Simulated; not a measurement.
Worked calculation: deep trap from a strong local potential in a two-band host (Koster-Slater model with semi-elliptic bands). Computed by a small Python program that keeps every step. Command: `OMP_NUM_THREADS=1 python calculate.py 3005988 3005989 out.jsonl deeptrap walk`. One thread of a shared host (Intel(R) Xeon(R) Processor @ 2.30GHz), about 0.03 s of CPU time with the checks. Intermediate numbers are printed to about 6 digits and carried at full precision; extremes and crossings named in words are read from the listed rows.

The valence band spans -2 W_v to 0 and the conduction band E_g to E_g + 2 W_c. The orbital at the impurity site has weight f_v in the valence band and 1 - f_v in the conduction band, each spread as a semi-ellipse (2/(pi W^2)) sqrt(W^2 - x^2) about the band centre. The impurity adds U to this orbital. Spin is left out.

Inputs (values chosen for the exercise, with a gap close to that of GaP): gap E_g = 2.3 eV; half-width of the valence band W_v = 4.9 eV; half-width of the conduction band W_c = 5.6 eV; valence weight f_v of the site orbital = 0.45; impurity potential U = 15.1 eV; levels per band n = 3; trial energy E = 0.366 eV.

Impurity: repulsive, acceptor-like.

## Green function at the trial energy

In the gap G(E) = f_v (2/W_v^2)[x - sqrt(x^2 - W_v^2)] - (1 - f_v)(2/W_c^2)[y - sqrt(y^2 - W_c^2)], x = E + W_v, y = E_g + W_c - E. The potential that would put a level at E is U = 1/G(E).

valence part = 0.125088 1/eV

conduction part = -0.0874824 1/eV

G(E) = 0.0376057 1/eV

potential needed = 26.5917 eV

## Thresholds and the vacancy level

G falls across the gap from G(0) to G(E_g). A repulsive U binds if U > 1/G(0), an attractive one if U < 1/G(E_g); the vacancy level (U infinite) solves G(E) = 0 (bisection).

G(0) = 0.102024 1/eV

G(E_g) = -0.124287 1/eV

repulsive threshold = 9.80160 eV

attractive threshold = -8.04591 eV

vacancy level = 0.951671 eV

## The trap level

The trap level solves G(E) = 1/U (bisection). With D = -dG/dE = D_v + D_c, D_v = f_v (2/W_v^2)[x/sqrt(x^2 - W_v^2) - 1] and D_c = (1 - f_v)(2/W_c^2)[y/sqrt(y^2 - W_c^2) - 1], the weight on the impurity orbital is 1/(U^2 D) and the conduction-band character is D_c/D.

trap level E_t = 0.104587 eV

weight on the impurity orbital = 0.0270433

conduction-band character = 0.0946219

depth below the conduction band = 2.19541 eV

The level comes up from the valence band and has covered 11 % of the way to the vacancy level, which it can never pass; 97 % of the state lies on host orbitals.

## The same problem as a small matrix

Each band is replaced by n levels e_k = centre + W cos(k pi/(n + 1)) with weights w_k = f (2/(n + 1)) sin^2(k pi/(n + 1)), k = 1..n (valence first); H_kl = e_k delta_kl + U sqrt(w_k w_l).

host levels e_k (eV): [-1.4352, -4.9000, -8.3648, 11.8598, 7.9000, 3.9402]

weights w_k: [0.1125, 0.2250, 0.1125, 0.1375, 0.2750, 0.1375]

H (eV):
$$\begin{pmatrix}
0.2636 & 2.4024 & 1.6987 & 1.8780 & 2.6559 & 1.8780 \\
2.4024 & -1.5025 & 2.4024 & 2.6559 & 3.7561 & 2.6559 \\
1.6987 & 2.4024 & -6.6661 & 1.8780 & 2.6559 & 1.8780 \\
1.8780 & 2.6559 & 1.8780 & 13.9360 & 2.9363 & 2.0762 \\
2.6559 & 3.7561 & 2.6559 & 2.9363 & 12.0525 & 2.9363 \\
1.8780 & 2.6559 & 1.8780 & 2.0762 & 2.9363 & 6.0165
\end{pmatrix}$$

## Levels of the small matrix

Diagonalise H (2n rows). The trap level, between the highest valence and the lowest conduction e_k, is number n + 1 from below for an attractive impurity and number n for a repulsive one.

levels (eV): [-7.7962, -3.4207, -0.1156, 4.9835, 10.4094, 20.0395]

trap level of the matrix = -0.115568 eV

It misses the Green-function level by -0.2202 eV. The lone level at 20.04 eV is the split-off partner, which holds a large part of the impurity orbital.

## Chemical trend: level against potential

U is 1.05, 1.2, 1.5, 2, 3, 5, 10 and 30 times the threshold, rounded to three digits; the largest values are formal and only show the vacancy limit.

Trend:
```
U (eV)  E_t (eV)  weight on the impurity  conduction character  E_t - vacancy level (eV)
10.3    0.001799               0.0069268              0.010776                 -0.949872
11.8    0.022958               0.0196279              0.040448                 -0.928712
14.7    0.093797               0.0268893              0.088734                 -0.857874
19.6    0.221948               0.0242279              0.150729                 -0.729723
29.4    0.411045               0.0149392              0.229238                 -0.540626
49.0    0.605003               0.0064656              0.305142                 -0.346668
98.0    0.771714               0.0017780              0.369082                 -0.179957
294.0   0.890565               0.0002062              0.414303                 -0.061106
```

dE_t/dU equals the weight on the impurity, which peaks at 0.027 (U = 14.7 eV) and falls to 2.1e-4 in the last row, so beyond the peak each further eV of potential moves the level less. The level nears the vacancy level, 0.952 eV, as 1/U: it is 0.180 eV away at 10 times the threshold and 0.061 eV at 30 times, and the state is then host-like.

## Opening the gap, as alloying or pressure does

The conduction band is shifted rigidly; widths, weights and U stay.

Against the gap:
```
E_g (eV)  E_t (eV)  depth below E_c (eV)  conduction character
1.15      0.012238               1.13776              0.053658
1.49      0.034396               1.45560              0.074509
1.84      0.062740               1.77726              0.086341
2.07      0.083192               1.98681              0.091217
2.30      0.104587               2.19541              0.094622
2.64      0.137351               2.50265              0.097801
2.99      0.171917               2.81808              0.099506
3.68      0.240935               3.43906              0.100069
```

As the conduction band moves up by 2.530 eV the level follows by 0.229 eV, a mean slope of 0.09; the local slope is the conduction character. A shallow donor would follow with slope 1 and a shallow acceptor with slope 0.

Checks made by the program: closed form against a 4000-point quadrature of the densities of states (relative difference below 1e-10); 200 levels per band against the Green function (relative difference below 1e-10).
